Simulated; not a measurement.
# Which input was changed?

Model: transient enhanced diffusion after implantation: plus-n interstitials, dissolving clusters and loss to the surface. Computed by a small Python program. Command: `OMP_NUM_THREADS=1 python calculate.py 3022177 3022178 out.jsonl ted which`. One thread of a shared host (Intel(R) Xeon(R) Processor @ 2.30GHz), about 0.04 s of CPU time with the checks.

The implant leaves n Q interstitials in clusters at depth R_p. While clusters last they hold the free interstitials at a supersaturation S = C_I/C_I*; interstitials drain to the surface, and the part f_I of the dopant diffusion that uses interstitials speeds up in proportion to S.

Inputs (values chosen for the exercise, modelled on boron in silicon):
```
quantity                                   value      unit
dopant prefactor D0                        0.911    cm^2/s
dopant activation energy E                  3.52        eV
interstitial share f_I of the diffusion        1         -
prefactor of D_I C_I*                    1.1e+26  1/(cm s)
activation energy of D_I C_I*               4.94        eV
prefactor S0 of the supersaturation      0.00017         -
energy E_S of the supersaturation           1.59        eV
implant dose Q                           5.7e+13    1/cm^2
interstitials kept per ion n                   1         -
depth of the damage R_p                      5.5        nm
surface recombination length L_s             3.4        nm
anneal (peak) temperature T                 1000         C
```

Anneal: spike.

Constants: k_B = 8.617333262e-05 eV/K.

Method:
- D* = D0 exp(-E/(k_B T)); D_I C_I* = P0 exp(-E_I/(k_B T)); S = 1 + S0 exp(E_S/(k_B T)); flux to the surface J = D_I C_I* (S - 1)/(R_p + L_s); D/D* = f_I S + (1 - f_I)/S, taking vacancies as depleted to 1/S. 1 nm = 1e-7 cm.
- Temperatures in kelvin are T(C) + 273.15.
- The clusters last tau = n Q/J. If they dissolve fully at this T, the extra budget is (D/D* - 1) D* tau.

Task: One of these inputs alone was changed, within the range given: dopant prefactor D0 (0.4555 to 1.822); prefactor S0 of the supersaturation (8.5e-05 to 0.00034); implant dose Q (2.85e+13 to 1.14e+14); anneal (peak) temperature T (660 to 1150). Which one, and to what value?

Results:
```
run     extra budget if complete (cm^2)  duration tau (s)  enhancement D/D*
before                     1.755804e-13        0.04948059          335.5656
after                      1.999152e-13        0.05633842          335.5656
```

Result:

Each candidate set to reproduce extra budget if complete, and what it then gives:
```
candidate                                  range searched  value needed  duration tau (s)  enhancement D/D*
dopant prefactor D0 (cm^2/s)              0.4555 to 1.822         1.037          0.049481            335.57
prefactor S0 of the supersaturation    8.5e-05 to 0.00034     no effect                 -                 -
implant dose Q (1/cm^2)              2.85e+13 to 1.14e+14      6.490e13          0.056338            335.57
anneal (peak) temperature T (C)               660 to 1150         987.4          0.067208            387.90
```

Only implant dose Q fits every result: it went from 5.7e+13 to 6.49e13 1/cm^2. The next best candidate, dopant prefactor D0, misses one result by 12 %.
